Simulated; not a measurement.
# Image-sensor pixel with a pinned photodiode, signal and noise: several studies

A buried n layer between a heavily doped p+ surface layer and a p layer is emptied into a floating diffusion, read through a source follower with correlated double sampling (reset noise cancelled). One-dimensional abrupt junctions; no blooming, lag or crosstalk.

Parameters, values chosen for the exercise; material values close to those of silicon: temperature T = 293 K; band gap Eg = 1.13 eV; relative permittivity of the semiconductor eps_r = 11.8; conduction-band density of states at T Nc = 2.65e19 cm^-3; valence-band density of states at T Nv = 2.6e19 cm^-3; photodiode area A = 1.1 um^2; doping of the buried n layer Nn = 9.2e16 cm^-3; thickness of that layer a = 230 nm; doping of the p layer below Np = 3.7e15 cm^-3; built-in voltage Vb = 0.8 V; floating-diffusion capacitance Cf = 2.1 fF; usable swing of the floating diffusion dV = 1.2 V; source-follower gain As = 0.92; read noise at the output vn = 99 uV; absorption coefficient (light near 550 nm) al = 0.627 1/um; optical loss before the silicon Rf = 0.14; dead layer x1 = 0.04 um; depth of collection x2 = 4 um; generation lifetime tg = 0.0062 s; depleted depth Wd = 1.7 um; diffusion dark flux per ni^2 Jd = 1.4e7 x 1e-20 cm^4/s; gain non-uniformity pr = 0.8 %; exposure ti = 5 ms; photons on the photodiode per exposure Ph = 2000.

Constants: q = 1.602176634e-19 C, kB = 1.380649e-23 J/K, Vt = kB T/q, eps0 = 8.8541878128e-14 F/cm where lengths are in cm. Results are converted to the units shown.

Each table varies one quantity; the others keep the values above.

## Effect of the thickness of that layer

With k = 1 + Nn/Np, the two depletion regions meet at depth x = a sqrt(k)/(1 + sqrt(k)) from the p+ side; pinning voltage Vp = q Nn x^2/(2 eps0 eps_r) - Vb. Electrons in the diode at zero bias: Nn A [a - x0 (1 + 1/sqrt(k))], x0 = sqrt(2 eps0 eps_r Vb/(q Nn)). Floating-diffusion limit Cf dV/q; full well FW is the smaller of the two; conversion gain CG = q As/Cf; read noise in electrons vn/CG. QE = (1 - Rf)[exp(-al x1) - exp(-al x2)]. ni = sqrt(Nc Nv) exp(-Eg/(2 Vt)), Eg in volts; dark rates ni Wd A/tg (generation) and Jd ni^2 A (diffusion). Signal S = QE Ph; variance = S + dark rate x ti + (vn/CG)^2 + (pr S)^2; SNR = 20 log10(S/noise); dynamic range 20 log10(FW/noise at S = 0).

The same in every row: read noise (electrons) = 1.4104; QE = 0.76867; dark rate (electrons/s) = 1.5531; SNR (dB) = 31.455.

Effect of the thickness of that layer:
```
a (nm)   Vp (V)  FW (electrons)  dynamic range (dB)
170     0.62370          4307.7              69.681
190     0.97839          6331.7              73.026
220      1.5843          9367.7              76.429
240      2.0375           11392              78.128
270      2.7913           14428              80.180
310      3.9342           15729              80.930
340      4.8948           15729              80.930
```

Read the table: what changes, and by how much?

As a goes from 170 to 340 nm, the SNR stays at 31.5 dB and the dynamic range rises from 69.7 to 80.9 dB. Vp rises from 0.624 to 4.89 V and FW rises from 4310 to 15700 electrons. For a = 240, 270, 310, 340 Vp passes 2 V, too high to empty the diode fully into a floating diffusion at usual supplies.

## Effect of the floating-diffusion capacitance

Same model as above.

The same in every row: Vp (V) = 1.806; QE = 0.7687; dark rate (electrons/s) = 1.553.

Effect of the floating-diffusion capacitance:
```
Cf (fF)  FW (electrons)  read noise (electrons)  SNR (dB)  dynamic range (dB)
0.25               1872                  0.1679     31.46               79.89
0.41               3071                  0.2754     31.46               80.52
0.67               5018                  0.4500     31.46               80.78
1.1                8239                  0.7388     31.46               80.89
1.8             1.038e4                   1.209     31.46               78.65
3               1.038e4                   2.015     31.45               74.23
4.9             1.038e4                   3.291     31.43               69.97
8               1.038e4                   5.373     31.39               65.72
```

Read the table: what changes, and by how much?

As Cf goes from 0.25 to 8 fF, the SNR stays near 31.4 dB and the dynamic range goes from 79.9 through a maximum of 80.9 (at Cf = 1.1 fF among the rows listed) to 65.7 dB. FW rises from 1870 to 10400 electrons and the read noise rises from 0.168 to 5.37 electrons. While the floating diffusion limits FW both scale with Cf, so the dynamic range changes only through the dark shot noise, 0.088 electrons, which weighs less as the read noise grows; the diode takes over at Cf = 1.39 fF, beyond which only the noise grows.

## Effect of the absorption coefficient

Same model as above.

The same in every row: Vp (V) = 1.806; FW (electrons) = 1.038e4; read noise (electrons) = 1.410; dark rate (electrons/s) = 1.553; dynamic range (dB) = 77.32.

Results:
```
al (1/um)       QE  SNR (dB)
0.01       0.03338     18.10
0.074       0.2178     26.25
0.2         0.4667     29.44
0.55        0.7460     31.34
1.5         0.8078     31.65
4.1         0.7299     31.25
11          0.5539     30.14
30          0.2590     26.99
```

Estimate the missing row, al = 0.027 1/um.

Computed row:
```
al (1/um)       QE  SNR (dB)
0.027      0.08711     22.31
```

With this row back in the table: As al goes from 0.01 to 30 1/um, the SNR goes from 18.1 through a maximum of 31.7 (at al = 1.5 1/um among the rows listed) to 27.0 dB and the dynamic range stays at 77.3 dB. QE goes from 0.0334 through a maximum of 0.808 (at al = 1.5 1/um among the rows listed) to 0.259: weakly absorbed light passes through, strongly absorbed light dies in the dead layer.

Computed by a small program: `OMP_NUM_THREADS=1 python calculate.py 2630001 2630002 out.jsonl`, one thread of a shared Intel Xeon 2.30GHz, about 0.01 s for the whole run.
